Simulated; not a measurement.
# Changing the insulator thickness t_ox

Model: MOS capacitor with interface traps: C-V stretch-out, conductance peak and subthreshold swing. Computed by a small Python program. Command: `OMP_NUM_THREADS=1 python calculate.py 3022144 3022145 out.jsonl mostraps sweep`. One thread of a shared host (Intel(R) Xeon(R) Processor @ 2.30GHz), about 0.01 s of CPU time with the checks.

Energies at the interface are counted from the valence band. psi > 0 means bending towards depletion, so the surface potential is -psi. Boltzmann statistics, full ionisation, no quantum confinement. Traps are neutral when filled up to E_n, with a sharp (zero-temperature) occupation.

Inputs (values chosen for the exercise, modelled on silicon, with an insulator like HfO2):

| quantity | value | unit |
|---|---|---|
| gap E_g | 1.11 | eV |
| electron mass m_e | 0.338 | m_0 |
| valleys M_c | 6 | - |
| hole mass m_h | 0.839 | m_0 |
| dielectric constant eps_s | 11.6 | - |
| doping N | 9.9e+16 | cm^-3 |
| insulator constant eps_ox | 21 | - |
| work-function difference phi_ms | 0.13 | V |
| fixed charge N_f | 1.4e+11 | cm^-2 |
| trap density D_0 | 6.9e+10 | cm^-2 eV^-1 |
| neutrality level E_n | 0.6 | eV |
| band bending towards depletion psi | 0.47 | V |
| temperature T | 400 | K |
| peak density D_1 | 3.4e+11 | cm^-2 eV^-1 |
| peak width w | 0.063 | eV |
| peak position E_p | 0.727 | eV |

Substrate: n-type. Trap spectrum: flat plus a Gaussian peak.

Constants: m_0 = 9.1093837015e-31 kg; k_B = 1.380649e-23 J/K; h = 6.62607015e-34 J s; k_B = 8.617333262e-05 eV/K; eps_0 = 8.8541878128e-12 F/m; e = 1.602176634e-19 C.

Method:
- N_c = 2 M_c (2 pi m_e k_B T/h^2)^(3/2) and N_v = 2 (2 pi m_h k_B T/h^2)^(3/2), masses in units of m_0.
- n_i = sqrt(N_c N_v) exp(-E_g/2 k_B T); E_F = E_g - k_B T ln(N_c/N); phi_B = (k_B T/e) ln(N/n_i); L_D = sqrt(eps_s eps_0 k_B T/(e^2 N)); C_ox = eps_ox eps_0/t_ox.
- With u = psi/k_B T and r = (n_i/N)^2: F = sqrt(exp(-u) + u - 1 + r (exp(u) - u - 1)); Q_s = +sign(u) sqrt(2) eps_s eps_0 (k_B T/e) F/L_D; C_s = (eps_s eps_0/(sqrt(2) L_D)) |1 - exp(-u) + r (exp(u) - 1)|/F; at high frequency, below strong inversion, the terms in r are dropped.
- D(E) = D_0 + D_1 exp(-(E - E_p)^2/2 w^2).
- E_F at the interface is E_s = E_F - psi; Q_it = -e int from E_n to E_s of D(E) dE; C_it = e D(E_s) (per volt); V_G = phi_ms - psi - (Q_s + Q_it + e N_f)/C_ox.
- C_LF = [1/C_ox + 1/(C_s + C_it)]^-1; C_HF = [1/C_ox + 1/C_s(HF)]^-1; high-low estimate D = [(1/C_LF - 1/C_ox)^-1 - (1/C_HF - 1/C_ox)^-1]/e; stretch-out |dV_G/d psi| = 1 + (C_s + C_it)/C_ox; swing factor at this bending (the subthreshold swing when psi lies between phi_B and 2 phi_B) S = ln(10) (k_B T/e)(1 + (C_s(HF) + C_it)/C_ox).

One run for each value:

| insulator thickness t_ox (nm) | swing factor S (mV/decade) | C_HF (microF/cm^2) | stretch-out | gate voltage V_G (V) |
|---|---|---|---|---|
| 1.5 | 80.3 | 0.1353 | 1.012 | -0.352 |
| 2.7 | 81.1 | 0.1341 | 1.021 | -0.361 |
| 5.0 | 82.5 | 0.1319 | 1.040 | -0.379 |
| 9.1 | 85.1 | 0.1282 | 1.072 | -0.410 |
| 17.0 | 90.1 | 0.1216 | 1.135 | -0.471 |
| 30.0 | 98.3 | 0.1120 | 1.239 | -0.572 |
| 55.0 | 114.1 | 0.0974 | 1.438 | -0.765 |
| 100.0 | 142.5 | 0.0788 | 1.796 | -1.113 |

Describe and explain the trends.

Over the rows, swing factor S (mV/decade) rises from 80.3 to 142 (exponent d ln y / d ln x 0.016 between the first rows and 0.37 between the last); C_HF (microF/cm^2) falls from 0.135 to 0.0788 (exponent d ln y / d ln x -0.015 between the first rows and -0.35 between the last); stretch-out rises from 1.01 to 1.80 (exponent d ln y / d ln x 0.016 between the first rows and 0.37 between the last). At the low end the exponent of C_HF is -0.01, close to 0: the depletion capacitance rules the series. A thinner insulator raises C_ox, so the same traps and the same depletion layer cost less gate voltage.
